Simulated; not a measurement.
Interface traps by the conductance method, one level: one step of the calculation.

MOS capacitor on an n-type substrate; psi is the band bending, negative in depletion; only majority carriers are counted. The traps exchange electrons with the conduction band; their admittance lies in parallel with Cd, and that pair in series with Cox and Rs. w = 2 pi f.

Question. What the bridge reads. Z = Rs + 1/(i w Cox) + 1/(Gp + i w Cp); the bridge reads 1/Z = Gm + i w Cm.

Values chosen for this exercise: series resistance times area Rs = 0 ohm cm^2; signal frequency f = 170 Hz.

Cox = 1190.7356 nF/cm^2
Gp/w = 4.9349666 nF/cm^2
Cp = 48.026799 nF/cm^2

Wanted: Cm; Gm/w.

Answer.

Cm = 46.18 nF/cm^2
Gm/w = 4.560 nF/cm^2

Numbers from a small program (`OMP_NUM_THREADS=1 python calculate.py 2030076 2030077 out.jsonl`; about 0.01 s on one thread of a shared Intel Xeon 2.30GHz).
